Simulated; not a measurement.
Worked calculation: photoconductance decay in a wafer: bulk and surface recombination modes, and iron detection by pair splitting. Computed by a small Python program that keeps every step. Command: `OMP_NUM_THREADS=1 python calculate.py 3114152 3114153 out.jsonl pcd walk`. One thread of a shared host (Intel(R) Xeon(R) Processor @ 2.30GHz), about 0.01 s of CPU time with the checks. Intermediate numbers are printed to about 6 digits and carried at full precision; extremes and crossings named in words are read from the listed rows.

Both faces of the wafer have the same S; injection is low and all coefficients are constant. x runs from -W/2 to W/2.

Inputs (values chosen for the exercise, modelled on p-type silicon):
```
quantity                                   value         unit
thickness W                                  150   micrometre
diffusivity D                               20.7       cm^2/s
bulk lifetime tau_b without iron             240  microsecond
surface recombination velocity S             580         cm/s
absorption coefficient alpha                  11         1/cm
iron density [Fe]                        2.3e+11       1/cm^3
electron cross section of Fe_i           4.2e-15         cm^2
effective electron cross section of FeB  4.9e-16         cm^2
thermal velocity v_th                    1.1e+07         cm/s
boron density N_A                        1.3e+16       1/cm^3
storage temperature T                        293            K
```

Constants: k_B = 8.617333262e-05 eV/K.

## Newton steps for the first mode

h = S W/(2 D). Solve f(b) = b sin b - h cos b = 0 from b = (pi/2) sqrt(h/(h + pi^2/4)), with f'(b) = (1 + h) sin b + b cos b; four steps.

h = 0.210145

Steps:
```
step         b  residual f(b)
0     0.440059   -2.66175e-03
1     0.442972    7.68285e-06
2     0.442964    6.31554e-11
3     0.442964              0
4     0.442964              0
```

## Decay rates of the even modes

Even modes cos(a x) obey b tan b = S W/(2 D) with b = a W/2, odd modes sin(a x) obey -b cot b = S W/(2 D); each decays at the rate 1/tau_b + D a^2.

The first four even modes: b, surface rate and decay time:
```
n      b_n  surface rate D a^2 (1/s)  decay time (microsecond)
0  0.44296               7.22079e+04               1.30934e+01
1  3.20703               3.78488e+06               2.63918e-01
2  6.31644               1.46823e+07               6.80901e-02
3  9.44702               3.28426e+07               3.04444e-02
```

## Effective lifetime

tau_eff is the decay time of the first mode. The surface time is 1/(D a^2) of that mode; shortcuts for it are W/(2 S), W^2/(pi^2 D) and their sum, whose error is sum/surface time - 1.

tau_eff = 13.0934 microsecond

surface time = 13.8489 microsecond

W/(2 S) = 12.9310 microsecond

W^2/(pi^2 D) = 1.10132 microsecond

error of the sum = 1.32462 %

tau_eff/tau_b = 0.0545557

The surfaces are slow against diffusion, so W/(2 S) is the larger part. tau_eff is only 0.055 of tau_b, so it understates the bulk lifetime.

## Weights of the modes

Light from one face makes n(x, 0) proportional to exp(-alpha (x + W/2)). Only even modes carry the thickness average: weight c_n = [sin b/b] int n cos(a x) dx / (int cos^2(a x) dx x mean n), with int exp(-alpha (x + W/2)) cos(a x) dx = [alpha cos b (1 - E) + a sin b (1 + E)]/(alpha^2 + a^2), E = exp(-alpha W), and int cos^2 = W/2 + sin(2 b)/(2 a).

weights c_0 to c_5: 0.999082  0.000842  0.000057  0.000011  0.000004  0.000001

## The decay curve

Mean density = sum_n c_n exp(-t/tau_n) over 60 modes; the local decay time is -1/(d ln n/dt).

Decay:
```
t / (W^2/(pi^2 D))  t (microsecond)  mean density/start  local decay time (microsecond)
0.02                        0.02203            0.998226                         12.4801
0.05                        0.05507            0.995600                         12.5994
0.10                        0.11013            0.991280                         12.7177
0.20                        0.22026            0.982784                         12.8552
0.50                        0.55066            0.958040                         13.0242
1.00                        1.10132            0.918497                         13.0844
2.00                        2.20263            0.844388                         13.0932
```

The local decay time goes from 12.5 to 13.1 microsecond against tau_eff = 13.1. Higher modes matter little here.

## Iron from pair splitting

Low-injection rates add: 1/tau = 1/tau_eff + v_th sigma [Fe], with sigma of FeB before and of Fe_i after the pairs are split; [Fe] = C (1/tau_after - 1/tau_before), C = 1/(v_th (sigma_i - sigma_FeB)); a 1 % change needs about [Fe] = 0.01 C/tau_eff. The value for FeB is an effective one that includes re-emission from its level.

lifetime with pairs = 12.8842 microsecond

lifetime after splitting = 11.4942 microsecond

factor C = 2.45038e+13 microsecond/cm^3

drop of the lifetime = 10.7888 %

[Fe] for a 1 % change at this tau_eff = 1.87147e+10 1/cm^3

The other recombination paths cancel in the difference of rates, but they set how large the change is: 11 % is easy to see.

## Pairs form again

Association time tau_a = 5.7e5 (T/N_A) exp(0.66 eV/(k_B T)) s with T in K and N_A in 1/cm^3 (an empirical form); the unpaired share is exp(-t/tau_a).

tau_a = 48.2002 min

time until 5 % have paired = 148.341 s

time until 99 % have paired = 3.69951 h

Checks made by the program: Newton steps against bracketing (relative difference below 1e-10); sum of 400 weights (relative difference below 1e-10).
